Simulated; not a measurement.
# Changing the depletion charge N_d

Model: low-temperature mobility of a two-dimensional electron gas with static screening. Computed by a small Python program. Command: `OMP_NUM_THREADS=1 python calculate.py 3020804 3020805 out.jsonl twodeg sweep`. One thread of a shared host (Intel(R) Xeon(R) Processor @ 2.30GHz), about 0.06 s of CPU time with the checks.

One subband is filled, the gas is degenerate and scatters at the Fermi circle; one permittivity serves on both sides of the interface. All formulas are in SI units, masses times m_0. Piezoelectric and polar phonons are left out, and n_s is taken as set by a gate, independent of N_i.

Inputs (values chosen for the exercise, modelled on a GaN heterojunction):

| quantity | value | unit |
|---|---|---|
| in-plane mass m | 0.199 | m_0 |
| mass across the layer m_z | 0.2 | m_0 |
| permittivity eps | 9.52 | - |
| valley degeneracy g_v | 1 | - |
| sheet density n_s | 1.2e+12 | 1/cm^2 |
| roughness height Delta | 0.38 | nm |
| correlation length Lambda | 9.2 | nm |
| remote charge density N_i | 1.8e+12 | 1/cm^2 |
| distance d of the charges from the interface | 14 | nm |
| density rho | 6150 | kg/m^3 |
| sound velocity v_l | 7870 | m/s |
| deformation potential D_A | 8.6 | eV |
| temperature T | 77 | K |

Wave function: Fang-Howard. Roughness spectrum: exponential.

Constants: m_0 = 9.1093837015e-31 kg; e = 1.602176634e-19 C; eps_0 = 8.8541878128e-12 F/m; hbar = 1.054571817e-34 J s; k_B = 1.380649e-23 J/K.

Method:
- k_F = sqrt(2 pi n_s/g_v); E_F = hbar^2 k_F^2/(2 m); q_TF = g_v m e^2/(2 pi eps eps_0 hbar^2); Fang-Howard parameter b = [12 m_z e^2 (N_d + 11 n_s/32)/(eps eps_0 hbar^2)]^(1/3), mean depth 3/b; effective field F = e (N_d + n_s/2)/(eps eps_0).
- Form factors with u = q/b: screening G(q) = [1 + 9u/8 + 3u^2/8]/(1 + u)^3, remote charge P(q) = exp(-q d)/(1 + u)^3. Dielectric function eps(q) = 1 + q_TF G(q)/q, with q = 2 k_F sin(theta/2).
- Roughness: <|U|^2> = (e F)^2 S(q), S = pi Delta^2 Lambda^2/(1 + q^2 Lambda^2/2)^(3/2).
- 1/tau_t = (m/(pi hbar^3)) int_0^pi (1 - cos theta) <|U|^2>/eps(q)^2 dtheta; the quantum rate 1/tau_q drops the factor (1 - cos theta); 200 Gauss-Legendre points in s with theta = pi s^2, s from 0 to 1; mu = e tau_t/m.
- Remote charges: <|U|^2> = N_i [e^2 P(q)/(2 eps eps_0 q)]^2.
- Unscreened deformation potential in equipartition: 1/tau = m D_A^2 k_B T I/(rho v_l^2 hbar^3), I = int |psi|^4 dz = 3 b/16 for the Fang-Howard function (used for both wave-function options); mu = e tau/m. Bloch-Grueneisen temperature T_BG = 2 hbar v_l k_F/k_B.
- At the Fermi circle the rates add, so 1/mu is the sum; sheet resistance 1/(n_s e mu); mean free path hbar k_F mu/e; the quantum time adds the rates 1/tau_q, with the isotropic acoustic rate e/(m mu).

One run for each value:

| depletion charge N_d (1/cm^2) | roughness mobility (cm^2/(V s)) | mean depth (nm) | acoustic mobility (cm^2/(V s)) | effective field F (MV/cm) | mobility mu (cm^2/(V s)) | remote-charge mobility (cm^2/(V s)) |
|---|---|---|---|---|---|---|
| 1.00e+10 | 38279 | 4.7437 | 91009 | 0.11595 | 24064 | 2.2504e+05 |
| 2.30e+10 | 36894 | 4.6960 | 90094 | 0.11842 | 23439 | 2.2425e+05 |
| 5.10e+10 | 34161 | 4.5995 | 88242 | 0.12374 | 22174 | 2.2264e+05 |
| 1.20e+11 | 28613 | 4.3916 | 84253 | 0.13685 | 19463 | 2.1920e+05 |
| 2.60e+11 | 20884 | 4.0628 | 77946 | 0.16346 | 15293 | 2.1381e+05 |
| 5.90e+11 | 11672 | 3.5566 | 68233 | 0.22619 | 9506 | 2.0562e+05 |
| 1.30e+12 | 4996 | 2.9752 | 57080 | 0.36114 | 4489 | 1.9637e+05 |
| 3.00e+12 | 1545 | 2.3643 | 45359 | 0.68427 | 1483 | 1.8684e+05 |

What does the table show, and why?

Over the rows, roughness mobility (cm^2/(V s)) falls from 38300 to 1550 (exponent d ln y / d ln x -0.044 between the first rows and -1.4 between the last); mean depth (nm) falls from 4.74 to 2.36 (exponent d ln y / d ln x -0.012 between the first rows and -0.27 between the last); acoustic mobility (cm^2/(V s)) falls from 91000 to 45400 (exponent d ln y / d ln x -0.012 between the first rows and -0.27 between the last). Depletion charge adds to the field in full, the gas itself by half; it thins the layer, which raises int |psi|^4 dz and with it the phonon rate.

Caution (all rows): k_B T exceeds a quarter of E_F, so scattering at the Fermi circle alone and zero-temperature screening are rough.
